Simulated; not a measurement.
# Crystal pulling from the melt: segregation, interface stability, heat balance and point-defect regime, step by step

A worked calculation. Computed by a small Python program that keeps every step. Command: `OMP_NUM_THREADS=1 python calculate.py 3002833 3002834 out.jsonl pull walk`. One thread of a shared host (Intel(R) Xeon(R) Processor @ 2.30GHz), about 0.01 s of CPU time with the checks. Intermediate numbers are printed to about 6 digits and carried at full precision; extremes and crossings named in words are read from the listed rows.

A dilute solute; steady pulling with a flat interface unless it is found unstable.

Inputs (values chosen for the exercise, modelled on phosphorus in silicon):
```
quantity,value,unit
equilibrium coefficient k0,0.36,-
initial melt concentration C0,6.2e+16,1/cm^3
diffusivity in the melt D,0.00012,cm^2/s
kinematic viscosity nu,0.004,cm^2/s
crystal rotation,15,rpm
pull rate V,0.58,mm/min
gradient in the melt G_L,4.1,K/cm
solid conductivity k_S,23.3,W/(m K)
melt conductivity k_L,62.6,W/(m K)
latent heat per volume L,4150,J/cm^3
melting point T_m,1685,K
interface energy gamma,0.34,J/m^2
frozen fraction g,0.33,-
critical ratio xi_c,0.14,mm^2/(min K)
evaporation number beta,0.29,-
```

Loss from the melt surface: evaporation.

Constants: k_B = 1.380649e-23 J/K.

## Boundary layer and effective coefficient

delta = 1.61 D^(1/3) nu^(1/6) omega^(-1/2), omega = 2 pi rpm/60; k_eff = k0/[k0 + (1 - k0) exp(-V delta/D)] (Burton, Prim and Slichter); the melt at the interface is enriched by k_eff/k0.

boundary layer delta = 252.447 micrometre

V delta/D = 0.203360

k_eff = 0.408057

enrichment at the interface = 1.13349

k_eff has moved 7.5 % of the way from k0 to 1. A 10 % ripple of V gives striations of 1.20 % in C_s, since d ln k_eff/d ln V = (1 - k_eff) V delta/D.

## Concentration at the frozen fraction g

Axial profile: C_s = k_eff C0 (1 - g)^(k_eff - 1 + beta), where beta, the evaporation velocity times the free melt area over the volume growth rate, is taken constant; bulk melt C_L = C_s/k_eff. Usable fraction: the g at which C_s has changed by 30 % from its first value (0.99 at most).

C_s = 2.85514e+16 1/cm^3

C_L = 6.99693e+16 1/cm^3

usable fraction = 0.580595

C_s rises along the crystal, evaporation notwithstanding.

## Heat balance and the ratio V/G

k_S G_S = k_L G_L + L V; the largest rate for this G_S, with G_L = 0, is k_S G_S/L. Voronkov: the crystal grows vacancy-rich if V/G_S > xi_c and interstitial-rich if below; at fixed G_L the neutral rate solves V = xi_c G_S(V).

gradient in the solid G_S = 28.2329 K/cm

largest rate = 0.951075 mm/min

V/G_S = 0.205434 mm^2/(min K)

neutral pull rate = 0.263885 mm/min

V/G_S is 1.47 xi_c: vacancies survive and can cluster into voids. Latent heat makes up 61 % of the flux.

## Constitutional supercooling

Liquidus slope per concentration (van 't Hoff): |m| = k_B T_m^2 (1 - k0)/L. Solute gradient at the interface: G_C = (V/D) C_s (1 - k0)/k0. Constitutional supercooling sets in when |m| G_C > G_L. Critical C_s from the equality.

|m| = 6.04526e-21 K cm^3

|m| G_C = 0.00247181 K/cm

critical C_s = 4.73583e+19 1/cm^3

ratio |m| G_C/G_L = 6.02881e-04

The interface is stable by this test, with a margin of 1700.

## Morphological stability

Liquidus slope per concentration (van 't Hoff): |m| = k_B T_m^2 (1 - k0)/L. Solute gradient at the interface: G_C = (V/D) C_s (1 - k0)/k0. Constitutional supercooling sets in when |m| G_C > G_L. Mullins-Sekerka for a thick solute layer: a ripple of wave number w grows if S(w) = -Gam w^2 - G* + |m| G_C (w* - V/D)/(w* - (1 - k0) V/D) > 0, Gam = gamma T_m/L, G* = (k_S G_S + k_L G_L)/(k_S + k_L), w* = V/(2D) + sqrt((V/(2D))^2 + w^2). The critical C_s is that at which the maximum of S over w is zero.

critical C_s, Mullins-Sekerka = 1.28306e+20 1/cm^3

wavelength at onset = 593.025 micrometre

ratio to the constitutional value = 2.70927

The full theory allows 2.71 times more solute: the weighted gradient G* replaces G_L, and capillarity and lateral diffusion help. At g the interface is stable. Caution: the onset wavelength exceeds the stirred boundary layer, so flow cuts off the solute field assumed in this theory.

## Along the crystal

Axial profile: C_s = k_eff C0 (1 - g)^(k_eff - 1 + beta), where beta, the evaporation velocity times the free melt area over the volume growth rate, is taken constant; bulk melt C_L = C_s/k_eff.

Axial profile:
```
g,C_s (1/cm^3),C_s/C_s(0),"the same for k0, no loss",C_s over constitutional limit,C_s over Mullins-Sekerka limit
0.00,2.52995e+16,1.00000,1.00000,0.00053422,1.97181e-04
0.20,2.70629e+16,1.06970,1.15351,0.00057145,2.10924e-04
0.40,2.95188e+16,1.16677,1.38670,0.00062331,2.30065e-04
0.60,3.33632e+16,1.31873,1.79755,0.00070448,2.60028e-04
0.75,3.84503e+16,1.51981,2.42839,0.00081190,2.99676e-04
0.85,4.48628e+16,1.77327,3.36745,0.00094731,3.49654e-04
0.92,5.42396e+16,2.14390,5.03527,0.00114530,4.22736e-04
0.97,7.29349e+16,2.88286,9.43284,0.00154007,5.68444e-04
```

C_s changes by a factor 2.88 up to g = 0.97, against 9.43 for k0 without loss. Neither limit is reached.

Checks made by the program: the striation formula against a difference (relative difference below 1e-10).
